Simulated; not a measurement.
# Worked calculation: p-channel MOS with a buried SiGe layer: buried and surface channels

A small program, `OMP_NUM_THREADS=1 python calculate.py 2042094 2042095 out.jsonl`; Intel Xeon 2.30GHz, shared host, one thread, about 0.03 s. Printed values are rounded.

Gate, insulator, undoped silicon cap (tc), undoped SiGe layer (tw), n-type body with full ionisation. One permittivity for all semiconductor layers. u is the upward band bending at the top of the SiGe layer, where the buried holes p2 sit as a sheet; the surface holes p1 sit at the insulator. Each sheet is one two-dimensional band: p = D Vt ln(1 + exp(eta)), D = m m0 q/(pi hbar^2). E0 = Eg - Vt ln(Nc/Nd) is the height of the Fermi level above the valence edge in the neutral body. Cox = eps0 eox/tox.

Inputs (values chosen for the exercise); band and dielectric values close to those of silicon: temperature T = 300 K; band gap Eg = 1.13 eV; relative permittivity eps_r = 11.7; conduction-band density of states at T Nc = 2.76e19 cm^-3; relative permittivity of the gate insulator (close to silicon dioxide) eox = 3.9; insulator thickness tox = 1.4 nm; donor density of the body below the channel Nd = 1.2e18 cm^-3; flat-band voltage Vfb = 0.03 V; germanium fraction of the buried layer x = 0.57; valence-band offset per unit of x kv = 0.78 eV; silicon cap thickness tc = 1.3 nm; thickness of the SiGe layer tw = 5.3 nm; density-of-states mass of holes at the surface m1 = 0.49 m0; density-of-states mass of holes in the SiGe m2 = 0.23 m0; hole mobility at the surface u1 = 57 cm^2/(V s); hole mobility in the SiGe u2 = 200 cm^2/(V s); quantisation energy, taken equal in both channels Eq = 0.04 eV; gate voltage Vg = -0.91 V.

Constants: q = 1.602176634e-19 C, kB = 1.380649e-23 J/K, hbar = 1.054571817e-34 J s, m0 = 9.1093837015e-31 kg, Vt = kB T/q, eps0 = 8.8541878128e-14 F/cm where lengths are in cm. Results are converted to the units shown.

Range of the model: Fixed quantisation energies and sheet charges are rough: real levels rise with the field, and thin caps let the two channels merge.

## Starting value

u = 0.61 V.

u at the start = 0.61 V

## Iteration 1: new u

Depletion below the SiGe: u - Vt = q Nd W^2/(2 eps0 eps_r) + q Nd W tw/(eps0 eps_r); N_dep = Nd W; eta2 = (u + kv x - Eq - E0)/Vt; us = u + q (N_dep + p2) tc/(eps0 eps_r); eta1 = (us - Eq - E0)/Vt; Vg = Vfb - us - q (N_dep + p1 + p2)/Cox. Newton step u(new) = u - (Vg(u) - Vg)/s, s = dVg/du by central differences over 1e-6 V.

W = 20.34352 nm
N_dep = 2.441222e12 cm^-2
p2 = 5.836926e11 cm^-2
us = 0.6708180 V
p1 = 5.005267e5 cm^-2
Vg(u) = -0.8373071 V
s = -2.926065
u after iteration 1 = 0.6348432 V

## Iteration 2: new u

As before.

W = 20.86032 nm
N_dep = 2.503238e12 cm^-2
p2 = 1.307050e12 cm^-2
us = 0.7114517 V
p1 = 2.410146e6 cm^-2
Vg(u) = -0.9289563 V
s = -4.554261
u after iteration 2 = 0.6306809 V

## Iteration 3: new u

As before.

W = 20.77445 nm
N_dep = 2.492933e12 cm^-2
p2 = 1.151119e12 cm^-2
us = 0.7039471 V
p1 = 1.802900e6 cm^-2
Vg(u) = -0.9106535 V
s = -4.242096
u after iteration 3 = 0.6305269 V

## Course of the iteration

Stop when the step is below 1e-10 V, or after 40 iterations.

Course of the iteration:
```
iteration  u before the step (V)   step (V)
1                           0.61     0.0248
2                      0.6348432   -4.16e-3
3                      0.6306809   -1.54e-4
4                      0.6305269   -2.06e-7
5                      0.6305267  -3.69e-13
```

Converged in 5 iterations.

## Hole sheets and mean mobility

converged u = 0.6305267 V

Depletion below the SiGe: u - Vt = q Nd W^2/(2 eps0 eps_r) + q Nd W tw/(eps0 eps_r); N_dep = Nd W; eta2 = (u + kv x - Eq - E0)/Vt; us = u + q (N_dep + p2) tc/(eps0 eps_r); eta1 = (us - Eq - E0)/Vt; Vg = Vfb - us - q (N_dep + p1 + p2)/Cox. Share p2/(p1 + p2); mean mobility (u1 p1 + u2 p2)/(p1 + p2); field in the cap q (N_dep + p2)/(eps0 eps_r).

p2 = 1.145633e12 cm^-2
p1 = 1.784012e6 cm^-2
share in the SiGe = 99.99984 %
mean mobility = 199.9998 cm^2/(V s)
field in the cap = 0.5626786 MV/cm
drop across the cap = 0.07314822 V

The drop across the cap is 0.165 of the offset kv x = 0.445 eV, so the surface is the shallower well for holes.
